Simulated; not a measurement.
Liquidus of a compound AB in a simple-solution melt, liquid-phase epitaxy and vapour pressures. Inputs raised by 10 %, one at a time. Computed by a small Python program. Command: `OMP_NUM_THREADS=1 python calculate.py 3025823 3025824 out.jsonl liq35 sens`. One thread of a shared host (Intel(R) Xeon(R) Processor @ 2.30GHz), about 0.02 s of CPU time with the checks.

x is the atom fraction of B in the melt. The melt is a simple solution: R T ln gamma_B = W (1 - x)^2, R T ln gamma_A = W x^2, W = a + b T. The solid AB is stoichiometric.

Inputs (values chosen for the exercise, modelled on GaP for the melt):
```
quantity                                   value       unit
melting point T_F                           1740          K
entropy of fusion S_F                       71.3  J/(mol K)
interaction a                               12.1     kJ/mol
interaction slope b                          -20  J/(mol K)
saturation temperature T                    1095          K
step dT                                      9.8          K
cooling rate c                               0.3      K/min
growth time t                               0.34        min
diffusivity in the melt D                3.1e-05     cm^2/s
molar volume of the melt V_L                12.4   cm^3/mol
lattice constant a0                        5.451   angstrom
melt depth w                                 3.9         mm
heat of evaporation of A                     255     kJ/mol
entropy of evaporation of A                  105  J/(mol K)
heat of evaporation of B as (1/2) B2        82.4     kJ/mol
entropy of evaporation of B as (1/2) B2     64.3  J/(mol K)
```

Growth programme: step cooling.

Constants: R = 8.314462618 J/(mol K); N_A = 6.02214076e+23 1/mol; k_B = 8.617333262e-05 eV/K.

Method:
- Liquidus (Vieland): f(x) = R T ln[4 x (1 - x)] + 2 W (1/2 - x)^2 + S_F (T_F - T) = 0.
- Newton steps with f' = (1 - 2x)[R T/(x (1 - x)) - 2 W], from the dilute estimate x = (1/4) exp[-(S_F (T_F - T) + W/2)/(R T)]; stop below 1e-13; f under 1e-6 shown as 0.
- dx/dT = -(df/dT)/f', df/dT = R ln[4 x (1 - x)] + 2 b (1/2 - x)^2 - S_F, f' = (1 - 2x)[R T/(x (1 - x)) - 2 W]. Concentrations: C_L = x N_A/V_L in the melt, C_S = 4/a0^3 in the solid; m = dT/dC_L.
- Semi-infinite melt (Hsieh): step d = 2 dT sqrt(D t/pi)/(C_S m); ramp d = (4/3) c sqrt(D/pi) t^(3/2)/(C_S m); supercooling is their sum. A melt of depth w can give at most w (undercooling)/(C_S m).
- Over the A-rich liquidus: p_A = gamma_A (1 - x) exp(S_A/R - H_A/(R T)), p_B2 = [gamma_B x exp(S_B/R - H_B/(R T))]^2, in bar. Free evaporation is congruent while the A flux over this liquidus is at least the B flux; with A and B2 taken as equal in mass for the estimate, T_c solves p_A = 2 p_B2.

Runs; columns: (1) input moved; (2) from; (3) to; (4) solubility x; (5) thickness d (micrometre); (6) apparent heat of solution k_B T^2 d ln x/dT (eV); (7) congruent temperature T_c (K):
```
(1)                                     (2)       (3)        (4)      (5)     (6)     (7)
base run                                  -         -  0.0027326  0.19433  1.3437  1130.3
interaction a (kJ/mol)                 12.1     13.31  0.0025592  0.18300  1.3511  1121.0
saturation temperature T (K)           1095    1204.5  0.0099150  0.57614  1.3284  1130.3
step dT (K)                             9.8     10.78  0.0027326  0.21376  1.3437  1130.3
cooling rate c (K/min)                  0.3      0.33  0.0027326  0.19433  1.3437  1130.3
growth time t (min)                    0.34     0.374  0.0027326  0.20382  1.3437  1130.3
diffusivity in the melt D (cm^2/s)  3.1e-05  3.41e-05  0.0027326  0.20382  1.3437  1130.3
```

Exponents ln(y'/y) / ln(x'/x):
```
input                      solubility x  thickness d  apparent heat of solution k_B T^2 d ln x/dT  congruent temperature T_c
interaction a                    -0.688       -0.630                                        0.058                     -0.086
saturation temperature T         13.522       11.403                                       -0.119                      0.000
step dT                           0.000        1.000                                        0.000                      0.000
cooling rate c                    0.000        0.000                                        0.000                      0.000
growth time t                     0.000        0.500                                        0.000                      0.000
diffusivity in the melt D         0.000        0.500                                        0.000                      0.000
```

Among the inputs moved here: solubility x answers most in size to saturation temperature T (exponent +13.522), next to interaction a (-0.688); its exponent is below 0.0005 for step dT, cooling rate c, growth time t, diffusivity in the melt D. thickness d answers most in size to saturation temperature T (exponent +11.403), next to step dT (+1.000); its exponent is below 0.0005 for cooling rate c. Its exponent +0.500 in growth time t: step cooling. Its exponent +0.500 in diffusivity in the melt D: diffusion-limited supply. Apparent heat of solution k_B T^2 d ln x/dT answers most in size to saturation temperature T (exponent -0.119), next to interaction a (+0.058); its exponent is below 0.0005 for step dT, cooling rate c, growth time t, diffusivity in the melt D. congruent temperature T_c answers most in size to interaction a (exponent -0.086); its exponent is below 0.0005 for saturation temperature T, step dT, cooling rate c, growth time t, diffusivity in the melt D.
